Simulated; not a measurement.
Competing polymorphs of an oxide film: bulk, surface, grain-boundary, dopant and field terms. Changing the grain radius R. Computed by a small Python program. Command: `OMP_NUM_THREADS=1 python calculate.py 3030557 3030558 out.jsonl polymorph sweep`. One thread of a shared host (Intel(R) Xeon(R) Processor @ 2.30GHz), about 0.01 s of CPU time with the checks.

Phases: monoclinic m (reference), polar orthorhombic o, tetragonal t. Free energies per formula unit (f.u.); 1 J/m^2 x angstrom^3/nm = 6.241509 meV.

Inputs (values chosen for the exercise, of the order of those of hafnia and zirconia):
```
quantity                                  value          unit
energy of the polar phase o over m         47.2      meV/f.u.
energy of the tetragonal phase t over m    95.8      meV/f.u.
entropy of o over m                      0.0087  meV/(f.u. K)
entropy of t over m                       0.052  meV/(f.u. K)
surface energy of m                        3.31         J/m^2
surface energy of o                        2.94         J/m^2
surface energy of t                        2.73         J/m^2
volume per formula unit Omega              33.5    angstrom^3
film thickness h                             19            nm
temperature T                              1100             K
dopant content x                           0.35             %
shift of o per % of dopant                 -5.5      meV/f.u.
shift of t per % of dopant                  -17      meV/f.u.
width sigma of ln R                        0.53             -
interlayer thickness (SiO2)                0.58            nm
```

Geometry: free particles.

permittivities of m, o, t: 18  25  43

Method:
- Bulk term b = H - T S + (shift) x, zero for m. The undoped bulk turns from m to t at T = H_t/S_t.
- Area per volume: A = 3/R for a sphere; G = b + gamma Omega A.
- With G = b + gamma Omega A (b the bulk free energy per formula unit, A the area per volume), two phases i, j cross at A_ij = (b_j - b_i)/(Omega (gamma_i - gamma_j)); o has a window only if A_mo < A_ot.
- Grain radii are log-normal by volume with median R and width sigma; the share with A above A* is that with radius below R*, R* = 3/A* (all if A* <= 0), share = (1/2) erfc[-ln(R*/R)/(sqrt 2 sigma)]. Effective permittivity of a layer of thickness h built of such grains, taken in parallel: sum of share x eps; EOT = interlayer + 3.9 h/eps.

One run for each value:
```
grain radius R (nm)  G(o) - G(m) (meV/f.u.)  G(t) - G(o) (meV/f.u.)  share of o  effective permittivity
2.5                                 -57.131                 -55.746           0                  42.940
3.7                                 -27.022                 -38.657           0                  42.531
5.5                                  -6.493                 -27.005           0                  40.715
8.2                                   7.401                 -19.119           0                  35.965
12.0                                 16.364                 -14.032           0                  29.110
18.0                                 22.811                 -10.373           0                  22.569
27.0                                 27.109                  -7.934           0                  19.187
40.0                                 29.903                  -6.348           0                  18.199
60.0                                 31.837                  -5.250           0                  18.019
```

Over the rows, G(o) - G(m) (meV/f.u.) rises from -57.1 to 31.8; G(t) - G(o) (meV/f.u.) rises from -55.7 to -5.25; share of o does not change.

Caution (all rows): this is an equilibrium ranking; real films often keep the phase that nucleates first on cooling from t.

Extremes, crossings and ranges named in words are read from the listed rows.
